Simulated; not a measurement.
Ellingham lines: oxide stability, oxygen pressures, gas ratios and reactions at interfaces: one step, computed by a small program.

dG = dH - T dS with constant dH and dS, pure solids at unit activity unless said otherwise, pressures in bar. The gas reaction is 2 H2 + O2 -> 2 H2O. Melting, changes of phase, lower oxides and carbides, which would bend or add lines, are left out.

Problem. The gas buffer. log10 p(O2) of the gas = dG_gas/(R T ln 10) - 2 log10(ratio); an oxide is in equilibrium with the ratio log10 r* = (dG_gas - dG_oxide)/(2 R T ln 10).

Inputs (values chosen for the exercise, modelled on Cr2O3 (oxide 1) and SiO2 (oxide 2)): dH of the gas reaction = -492 kJ/mol O2; dS of the gas reaction = -110 J/(mol K); temperature T = 700 K; gas ratio supplied, reducing over oxidising = 31000.

Reactions per mole of O2: 4/3 Cr + O2 -> oxide 1; Si + O2 -> oxide 2. Gas buffer: H2/H2O.

dG of oxide 1 = -624.7 kJ/mol O2

dG of oxide 2 = -793.8 kJ/mol O2

Constants: R = 8.314462618 J/(mol K).

Give: dG of the gas reaction; log10 p(O2) of the gas; log10 r* of oxide 1; log10 r* of oxide 2.

Solution.

dG of the gas reaction = -415 kJ/mol O2

log10 p(O2) of the gas = -39.95

log10 r* of oxide 1 = 7.824

log10 r* of oxide 2 = 14.13

The run behind this needed 0.01 s on one thread of Intel Xeon at 2.3 GHz. The host was shared, so the time is rough.
